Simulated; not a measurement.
Repeaters on a long line.

k repeaters of size h (resistance R0/h, input and output capacitance h C0 each) cut the line into k parts: t = k [0.69 (R0/h)(c Lr/k + 2 h C0) + 0.38 r c (Lr/k)^2 + 0.69 r (Lr/k) h C0]. The best size is h = sqrt(R0 c/(r C0)) for any k. Switched capacitance c Lr + 2 k h C0.

Values chosen for this exercise:
- R0 = 16000 ohm (resistance of a unit repeater)
- C0 = 0.22 fF (input capacitance of a unit repeater)
- Lr = 820 um (length of the long line)

r = 1.59810 ohm/um
c = 0.349563 fF/um

The same in every row: best h = 126.1.

Repeaters on a long line:

| k | t at best h (ps) | t at h/2 (ps) | capacitance at best h (fF) | capacitance at h/2 (fF) |
|---|---|---|---|---|
| 1 | 197.8 | 210.3 | 342.1 | 314.4 |
| 2 | 131.3 | 143.8 | 397.6 | 342.1 |
| 3 | 112.3 | 124.9 | 453.1 | 369.9 |
| 4 | 105.3 | 117.8 | 508.6 | 397.6 |
| 5 | 103.0 | 115.6 | 564.1 | 425.4 |
| 8 | 106.9 | 119.4 | 730.6 | 508.6 |
| 11 | 116.6 | 129.1 | 897.1 | 591.9 |
| 16 | 136.8 | 149.4 | 1175 | 730.6 |

What does the table show?

The delay goes from 198 through a minimum of 103 (at k = 5 among the rows listed) to 137 ps; the continuous optimum is k = Lr sqrt(0.38 r c/(1.38 R0 C0)) = 5.42. At the best row, halving their size costs 12.2 % in delay and saves 24.6 % of the switched capacitance.

Numbers from a small program (`OMP_NUM_THREADS=1 python calculate.py 2100109 2100110 out.jsonl`; about 0.01 s on one thread of a shared Intel Xeon 2.30GHz).
